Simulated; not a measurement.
Changing the saturation temperature T: liquidus of a compound AB in a simple-solution melt, liquid-phase epitaxy and vapour pressures. Computed by a small Python program. Command: `OMP_NUM_THREADS=1 python calculate.py 3026498 3026499 out.jsonl liq35 sweep`. One thread of a shared host (Intel(R) Xeon(R) Processor @ 2.30GHz), about 0.02 s of CPU time with the checks.

x is the atom fraction of B in the melt. The melt is a simple solution: R T ln gamma_B = W (1 - x)^2, R T ln gamma_A = W x^2, W = a + b T. The solid AB is stoichiometric.

Inputs (values chosen for the exercise, modelled on GaP for the melt):
```
quantity                                   value       unit
melting point T_F                           1740          K
entropy of fusion S_F                       68.5  J/(mol K)
interaction a                               12.2     kJ/mol
interaction slope b                        -19.7  J/(mol K)
step dT                                      5.1          K
cooling rate c                               1.8      K/min
growth time t                                2.5        min
diffusivity in the melt D                3.2e-05     cm^2/s
molar volume of the melt V_L                12.3   cm^3/mol
lattice constant a0                        5.451   angstrom
melt depth w                                 9.2         mm
heat of evaporation of A                     255     kJ/mol
entropy of evaporation of A                  103  J/(mol K)
heat of evaporation of B as (1/2) B2        96.2     kJ/mol
entropy of evaporation of B as (1/2) B2     68.3  J/(mol K)
```

Growth programme: supercooling (step, then ramp).

Constants: R = 8.314462618 J/(mol K); N_A = 6.02214076e+23 1/mol; k_B = 8.617333262e-05 eV/K.

Method:
- Liquidus (Vieland): f(x) = R T ln[4 x (1 - x)] + 2 W (1/2 - x)^2 + S_F (T_F - T) = 0.
- Newton steps with f' = (1 - 2x)[R T/(x (1 - x)) - 2 W], from the dilute estimate x = (1/4) exp[-(S_F (T_F - T) + W/2)/(R T)]; stop below 1e-13; f under 1e-6 shown as 0.
- dx/dT = -(df/dT)/f', df/dT = R ln[4 x (1 - x)] + 2 b (1/2 - x)^2 - S_F, f' = (1 - 2x)[R T/(x (1 - x)) - 2 W]. Concentrations: C_L = x N_A/V_L in the melt, C_S = 4/a0^3 in the solid; m = dT/dC_L.
- Semi-infinite melt (Hsieh): step d = 2 dT sqrt(D t/pi)/(C_S m); ramp d = (4/3) c sqrt(D/pi) t^(3/2)/(C_S m); supercooling is their sum. A melt of depth w can give at most w (undercooling)/(C_S m).
- Over the A-rich liquidus: p_A = gamma_A (1 - x) exp(S_A/R - H_A/(R T)), p_B2 = [gamma_B x exp(S_B/R - H_B/(R T))]^2, in bar. Free evaporation is congruent while the A flux over this liquidus is at least the B flux; with A and B2 taken as equal in mass for the estimate, T_c solves p_A = 2 p_B2.

One run for each value; columns: (1) saturation temperature T (K); (2) solubility x; (3) thickness d (micrometre); (4) apparent heat of solution k_B T^2 d ln x/dT (eV); (5) log10 p_A; (6) log10 p_B2:
```
(1)          (2)     (3)     (4)      (5)      (6)
957   4.4865e-04   0.093  1.2980  -8.5382  -10.788
1040  1.5746e-03   0.275  1.2963  -7.4279   -8.964
1120  4.4172e-03   0.662  1.2912  -6.5143   -7.460
1200  1.0738e-02   1.389  1.2789  -5.7243   -6.152
1290  2.5240e-02   2.764  1.2508  -4.9566   -4.868
1370  4.8223e-02   4.534  1.2113  -4.3650   -3.856
1450  8.4036e-02   6.783  1.1649  -3.8481   -2.936
1540  1.4352e-01   9.956  1.1293  -3.3490   -1.979
1620  2.1909e-01  14.139  1.1626  -2.9798   -1.162
```

Describe and explain the trends.

Over the rows, solubility x rises from 4.49e-4 to 0.219 (exponent d ln y / d ln x 15 between the first rows and 8.4 between the last); thickness d (micrometre) rises from 0.0926 to 14.1 (exponent d ln y / d ln x 13 between the first rows and 6.9 between the last); apparent heat of solution k_B T^2 d ln x/dT (eV) goes from 1.30 through a minimum among these rows, 1.13 at 1540, to 1.16. At fixed undercooling the thickness follows dx/dT, so hot melts grow fast and thin layers need cool ones.

Extremes, crossings and ranges named in words are read from the listed rows.
